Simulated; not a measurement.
Changing the voltage V: leakage currents through a thin dielectric. Computed by a small Python program. Command: `OMP_NUM_THREADS=1 python calculate.py 3025566 3025567 out.jsonl leak sweep`. One thread of a shared host (Intel(R) Xeon(R) Processor @ 2.30GHz), about 0.07 s of CPU time with the checks.

Electrons leave an electrode with Fermi energy E_F above its band bottom; barriers are counted from the Fermi level, and both electrodes are alike.

Inputs (values chosen for the exercise, modelled on SiO2): barrier height phi_B = 3.14 eV; tunnelling mass m = 0.37 m_0; static permittivity k = 4.06; optical permittivity k_o = 2.08; trap depth phi_t = 1.9 eV; Poole-Frenkel prefactor sigma_0 = 1.2e-07 S/cm; thickness t = 3.4 nm; electrode Fermi energy E_F = 0.051 eV; electrode mass m_e = 1 m_0; temperature T = 398 K.

Stack: single layer.

Constants: m_0 = 9.1093837015e-31 kg; e = 1.602176634e-19 C; hbar = 1.054571817e-34 J s; k_B = 8.617333262e-05 eV/K; k_B = 1.380649e-23 J/K; eps_0 = 8.8541878128e-12 F/m; h = 6.62607015e-34 J s.

Method:
- Field F = V/t; equivalent oxide thickness 3.9 t/k.
- WKB: a layer of mass m, field F and barrier b(x) = b_0 - e F x gives the exponent (4 sqrt(2 m)/(3 hbar e F)) [b_0^(3/2) - max(b_0 - e F t, 0)^(3/2)] for b_0 > 0; b_0 = barrier - (E - E_F); the transmission is D(E) = exp(-sum of exponents), without image force.
- Tsu-Esaki: J = (e m_e k_B T/(2 pi^2 hbar^3)) int D(E) ln[(1 + exp((E_F - E)/k_B T))/(1 + exp((E_F - eV - E)/k_B T))] dE over the normal energy E (its change with the mass at an interface is neglected) from max(0, E_F - 3 eV) to E_F + largest barrier, by 100 Gauss-Legendre points in each part, split at E_F - 0.3 eV (if inside the range) and E_F + 8 k_B T.
- The mean energy weights E - E_F by the integrand.
- Schottky emission J = A T^2 exp(-(phi_B - sqrt(e^3 F/(4 pi k_o eps_0)))/k_B T), A = 4 pi e m k_B^2/h^3 with the tunnelling mass; Poole-Frenkel J = sigma_0 F exp(-(phi_t - sqrt(e^3 F/(pi k_o eps_0)))/k_B T); both use the field F of the dielectric.

One run for each value:
```
voltage V (V)  tunnel current density (A/cm^2)  Poole-Frenkel current density (A/cm^2)  transmission D(E_F)
0.23                                4.7019e-09                              2.1418e-20           9.8742e-17
0.32                                6.2177e-09                              2.8718e-19           1.3030e-16
0.46                                9.6326e-09                              7.9788e-18           2.0176e-16
0.67                                1.8835e-08                              4.6623e-16           3.9424e-16
0.95                                4.7403e-08                              4.0238e-14           9.9119e-16
1.40                                2.2649e-07                              1.4327e-11           4.7253e-15
2.00                                2.2275e-06                              8.9301e-09           4.6242e-14
2.80                                8.5884e-05                              1.1429e-05           1.7472e-12
4.10                                2.2992e-01                              1.7410e-01           4.7174e-09
```

Over the rows, tunnel current density (A/cm^2) rises from 4.70e-9 to 0.230 (exponent d ln y / d ln x 0.85 between the first rows and 21 between the last); Poole-Frenkel current density (A/cm^2) rises from 2.14e-20 to 0.174 (exponent d ln y / d ln x 7.9 between the first rows and 25 between the last); transmission D(E_F) rises from 9.87e-17 to 4.72e-9 (exponent d ln y / d ln x 0.84 between the first rows and 21 between the last).

Caution (rows 0.230, 0.320, 0.460, 0.670): so small a Poole-Frenkel current cannot be measured, and its value is formal.
